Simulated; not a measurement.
# Charge stability of a double quantum dot, constant-interaction model with a charge sensor: what changes with what

Capacitance matrix C = [[C1, -Cm], [-Cm, C2]], C1 = G1 + X1 + Cm + L1, C2 = G2 + X2 + Cm + L2. Gate charges n1 = (G1 V1 + X1 V2)/q, n2 = (X2 V1 + G2 V2)/q. The state (N1, N2) has U = (1/2) d^T E d with d = (N1 - n1, N2 - n2) and E = q^2 C^(-1). Leads at 0 V; no tunnel coupling, spin or level spacing. The sensor reads s1 <N1> + s2 <N2>.

Values chosen for this exercise:
```
symbol,value,unit,meaning
G1,2.9,aF,gate 1 to dot 1
G2,3,aF,gate 2 to dot 2
X1,0.54,aF,gate 2 to dot 1
X2,0.91,aF,gate 1 to dot 2
Cm,2.7,aF,between the dots
L1,12,aF,dot 1 to leads and ground
L2,17,aF,dot 2 to leads and ground
s1,0.81,,sensor weight of dot 1
s2,0.26,,sensor weight of dot 2
T,1.5,K,temperature
```

Constants: q = 1.602176634e-19 C, kB = 1.380649e-23 J/K, Vt = kB T/q. Results are converted to the units shown.

Each table varies one quantity; the others keep the values above.

## Across the interdot transition

The gate charges are n1 = 0.5000 + x, n2 = 0.5000 - x, a line through the middle of the (1,0)-(0,1) boundary. The detuning is U(0,1) - U(1,0); thermal means over all states within two electrons.

Across the interdot transition:
```
x,detuning (meV),<N1>,<N2>,sensor
-0.056,-0.7747,0.003079,0.9960,0.2615
-0.042,-0.5810,0.01239,0.9863,0.2665
-0.028,-0.3873,0.05036,0.9478,0.2872
-0.014,-0.1937,0.1864,0.8119,0.3621
0,0.0000,0.5000,0.5000,0.5350
0.014,0.1937,0.8136,0.1881,0.7079
0.028,0.3873,0.9496,0.05216,0.7828
0.042,0.5810,0.9876,0.01374,0.8035
0.056,0.7747,0.9969,0.003951,0.8085
```

Read the table: what changes, and by how much?

<N1> rises from 0.00308 to 0.997 while <N2> falls from 0.996 to 0.00395; their sum stays within 0.0018 of 1. The detuning moves by EC1 + EC2 - 2 ECm = 13.8 meV for each unit of x, and the step is a Fermi function of width kB T = 0.129 meV, which makes it a thermometer once the lever arms are known.

## From two dots to one

The states (0,0), (1,0), (0,1) meet where E n = (EC1/2, EC2/2), and (1,1), (1,0), (0,1) where E n = (EC1/2 + ECm, EC2/2 + ECm); the gate voltages follow from n.

Results:
```
Cm (aF),EC1 (meV),ECm (meV),ECm/EC1,separation of the triple points in n1 + n2
0.21,10.24,0.1018,0.009943,0.02310
0.51,10.05,0.2393,0.02381,0.05430
1.2,9.666,0.5246,0.05427,0.1190
2.9,8.908,1.085,0.1218,0.2461
17,6.456,2.895,0.4484,0.6568
40,5.492,3.607,0.6567,0.8183
94,4.923,4.027,0.8180,0.9137
230,4.630,4.244,0.9167,0.9628
```

Estimate the missing row, Cm = 6.9 aF.

Computed row:
```
Cm (aF),EC1 (meV),ECm (meV),ECm/EC1,separation of the triple points in n1 + n2
6.9,7.767,1.927,0.2481,0.4372
```

With this row back in the table: ECm/EC1 rises from 0.00994 to 0.917 (it equals Cm/C2), and the separation rises from 0.0231 to 0.963. Zero means a square lattice of independent dots; 1 means parallel lines one electron apart, as for a single large dot. EC1 falls from 10.2 to 4.63 meV.

A small program, `OMP_NUM_THREADS=1 python calculate.py 2470133 2470134 out.jsonl`; Intel Xeon 2.30GHz, shared host, one thread, about 0.01 s.
